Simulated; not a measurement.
# Which input was changed?

Model: MOS capacitor with interface traps: C-V stretch-out, conductance peak and subthreshold swing. Computed by a small Python program. Command: `OMP_NUM_THREADS=1 python calculate.py 3014610 3014611 out.jsonl mostraps which`. One thread of a shared host (Intel(R) Xeon(R) Processor @ 2.30GHz), about 0.06 s of CPU time with the checks.

Energies at the interface are counted from the valence band. psi > 0 means bending towards depletion, so the surface potential is -psi. Boltzmann statistics, full ionisation, no quantum confinement. Traps are neutral when filled up to E_n, with a sharp (zero-temperature) occupation.

Inputs (values chosen for the exercise, modelled on 4H-SiC, with an insulator like SiO2):

| quantity | value | unit |
|---|---|---|
| gap E_g | 3.19 | eV |
| electron mass m_e | 0.4 | m_0 |
| valleys M_c | 3 | - |
| hole mass m_h | 1.99 | m_0 |
| dielectric constant eps_s | 10 | - |
| doping N | 4.4e+16 | cm^-3 |
| insulator constant eps_ox | 3.97 | - |
| insulator thickness t_ox | 6.4 | nm |
| work-function difference phi_ms | -0.7 | V |
| fixed charge N_f | 6.8e+11 | cm^-2 |
| trap density D_0 | 1.2e+12 | cm^-2 eV^-1 |
| neutrality level E_n | 1.33 | eV |
| capture cross-section sigma | 3e-17 | cm^2 |
| band bending towards depletion psi | 0.86 | V |
| temperature T | 200 | K |

Substrate: n-type. Trap spectrum: flat.

Constants: m_0 = 9.1093837015e-31 kg; k_B = 1.380649e-23 J/K; h = 6.62607015e-34 J s; k_B = 8.617333262e-05 eV/K; eps_0 = 8.8541878128e-12 F/m; e = 1.602176634e-19 C.

Method:
- N_c = 2 M_c (2 pi m_e k_B T/h^2)^(3/2) and N_v = 2 (2 pi m_h k_B T/h^2)^(3/2), masses in units of m_0.
- n_i = sqrt(N_c N_v) exp(-E_g/2 k_B T); E_F = E_g - k_B T ln(N_c/N); phi_B = (k_B T/e) ln(N/n_i); L_D = sqrt(eps_s eps_0 k_B T/(e^2 N)); C_ox = eps_ox eps_0/t_ox.
- With u = psi/k_B T and r = (n_i/N)^2: F = sqrt(exp(-u) + u - 1 + r (exp(u) - u - 1)); Q_s = +sign(u) sqrt(2) eps_s eps_0 (k_B T/e) F/L_D; C_s = (eps_s eps_0/(sqrt(2) L_D)) |1 - exp(-u) + r (exp(u) - 1)|/F; at high frequency, below strong inversion, the terms in r are dropped.
- D(E) = D_0.
- E_F at the interface is E_s = E_F - psi; Q_it = -e int from E_n to E_s of D(E) dE; C_it = e D(E_s) (per volt); V_G = phi_ms - psi - (Q_s + Q_it + e N_f)/C_ox.
- C_LF = [1/C_ox + 1/(C_s + C_it)]^-1; C_HF = [1/C_ox + 1/C_s(HF)]^-1; high-low estimate D = [(1/C_LF - 1/C_ox)^-1 - (1/C_HF - 1/C_ox)^-1]/e; stretch-out |dV_G/d psi| = 1 + (C_s + C_it)/C_ox; swing factor at this bending (the subthreshold swing when psi lies between phi_B and 2 phi_B) S = ln(10) (k_B T/e)(1 + (C_s(HF) + C_it)/C_ox).
- v = sqrt(3 k_B T/m) with the majority mass; surface density n_s = N exp(-psi/k_B T); tau = 1/(sigma v n_s); for a continuum of levels G_p/omega = C_it ln(1 + omega^2 tau^2)/(2 omega tau), which peaks at omega tau = 1.98, the frequency 1.98/(2 pi tau); potential fluctuations are left out.

Problem. One of these inputs alone was changed, within the range given: insulator thickness t_ox (3.2 to 12.8); insulator constant eps_ox (1.985 to 7.94); band bending towards depletion psi (0.43 to 1.72); temperature T (150 to 400). Which one, and to what value?

Results:

| run | peak frequency (Hz) | C_HF (microF/cm^2) | C_LF (microF/cm^2) |
|---|---|---|---|
| before | 1.337691e-15 | 0.05478389 | 0.1732657 |
| after | 4.178747e-13 | 0.05794343 | 0.1750952 |

Solution.

Each candidate set to reproduce peak frequency, and what it then gives:

| candidate | range searched | value needed | C_HF (microF/cm^2) | C_LF (microF/cm^2) |
|---|---|---|---|---|
| insulator thickness t_ox (nm) | 3.2 to 12.8 | no effect | - | - |
| insulator constant eps_ox | 1.985 to 7.94 | no effect | - | - |
| band bending towards depletion psi (V) | 0.43 to 1.72 | 0.7610 | 0.057943 | 0.17510 |
| temperature T (K) | 150 to 400 | 225.7 | 0.054849 | 0.17330 |

Only band bending towards depletion psi fits every result: it went from 0.86 to 0.761 V. The next best candidate, temperature T, misses one result by 5.3 %.

Caution: traps deeper than about 24 k_B T and minority carriers reach equilibrium slowly or not at all, so the charges here are limits for very slow sweeps.
